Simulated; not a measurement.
From one set of inputs to another, one input at a time: strain-driven roughening and islands of a mismatched epitaxial film. Computed by a small Python program. Command: `OMP_NUM_THREADS=1 python calculate.py 3014792 3014793 out.jsonl island ladder`. One thread of a shared host (Intel(R) Xeon(R) Processor @ 2.30GHz), about 0.01 s of CPU time with the checks.

Film and substrate share isotropic elastic constants; the film is coherent and biaxially strained.

The inputs printed are set A. Set A is modelled on InAs on GaAs; the values taken over come from a set modelled on In(0.5)Ga(0.5)As on GaAs. Inputs not listed in the table keep their values of set A, so the rows need not describe a real material.

Inputs (values chosen for the exercise, modelled on InAs on GaAs):
```
quantity                                      value       unit
misfit |f|                                   0.0692          -
shear modulus G                                31.4        GPa
Poisson ratio nu                                0.3          -
surface energy gamma                          0.702      J/m^2
contact angle of the shallow shape theta_1     9.03    degrees
contact angle of the steep shape theta_2       31.5    degrees
facet energy of shape 1 over gamma            1.008          -
facet energy of shape 2 over gamma            1.002          -
wetting energy gamma_s - gamma                 0.29      J/m^2
decay length of wetting delta                  0.35         nm
surface mobility D_s nu_s Omega^2/(k_B T)   6.8e-35  m^6/(J s)
```

Transport: surface diffusion.

Constants: e = 1.602176634e-19 C.

Method:
- M = 2 G (1 + nu)/(1 - nu); stress = M f; energy density w = M f^2.
- A ripple A cos(k x) has the surface chemical potential per volume [gamma k^2 - 2 (1 + nu) w k] A cos(k x), so k_c = 2 (1 + nu) w/gamma. With surface diffusion the amplitude grows at the rate q = B k^2 [2 (1 + nu) w k - gamma k^2], fastest at k_m = (3/4) k_c. B is the surface mobility.
- The surface energy depends on thickness as gamma + (gamma_s - gamma) exp(-h/delta). Its curvature adds W2 = (gamma_s - gamma) exp(-h/delta)/delta^2 to the restoring terms; the flat film is stable while W2 > (1 + nu)^2 w^2/gamma, which gives h_c = delta ln[(gamma_s - gamma) gamma/(delta^2 (1 + nu)^2 w^2)], or 0 if negative.
- Shallow faceted island (Tersoff form): E = 4 Gam V^(2/3) tan^(1/3)(theta) - 6 c V tan(theta), Gam = gamma [x/sin(theta) - 1/tan(theta)], x the facet energy over gamma, c = stress^2 (1 - nu)/(2 pi G).
- The barrier is the maximum of E, at V_c = [4 Gam/(9 c)]^3 / tan^2(theta) (1 GPa nm = 1 J/m^2).

Each row keeps all changes above it:
```
input moved                                             from     to  fastest wavelength (nm)  wetting-layer thickness h_c (nm)  barrier, shape 1 (eV)
set A                                                      -      -                    4.050                            0.4019                 0.1470
contact angle of the steep shape theta_2 (degrees)      31.5   30.9                    4.050                            0.4019                 0.1470
shear modulus G (GPa)                                   31.4   37.1                    3.428                            0.2851                 0.1053
surface energy gamma (J/m^2)                           0.702  0.829                    4.048                            0.3433                 0.1734
wetting energy gamma_s - gamma (J/m^2)                  0.29   0.17                    4.048                            0.1564                 0.1734
misfit |f|                                            0.0692  0.036                   14.957                            1.0713                 2.3672
facet energy of shape 2 over gamma                     1.002  1.039                   14.957                            1.0713                 2.3672
contact angle of the shallow shape theta_1 (degrees)    9.03   13.6                   14.957                            1.0713                 2.5520
```

Where does the difference come from?

Fastest wavelength goes from 4.05 to 15.0, a factor 3.69 in all. The largest single move comes from misfit |f| (a factor 3.69), and shear modulus G works against it (a factor 0.846). Wetting-layer thickness h_c goes from 0.402 to 1.07, a factor 2.67 in all. The largest single move comes from misfit |f| (a factor 6.85), and wetting energy gamma_s - gamma works against it (a factor 0.456). barrier, shape 1 goes from 0.147 to 2.55, a factor 17.4 in all. The largest single move comes from misfit |f| (a factor 13.7), and shear modulus G works against it (a factor 0.716). The single moves hold for this order of the switches; the total does not depend on the order.

Caution (rows set A, contact angle of the steep shape theta_2, shear modulus G, surface energy gamma, wetting energy gamma_s - gamma): a wavelength of a few nanometres is at the limit of continuum theory, where steps and facets rule. Caution (rows set A, contact angle of the steep shape theta_2, shear modulus G, surface energy gamma, wetting energy gamma_s - gamma): a critical volume below 1 nm^3 holds fewer than a hundred atoms, so a continuum barrier there has no physical meaning.

Extremes, crossings and ranges named in words are read from the listed rows.
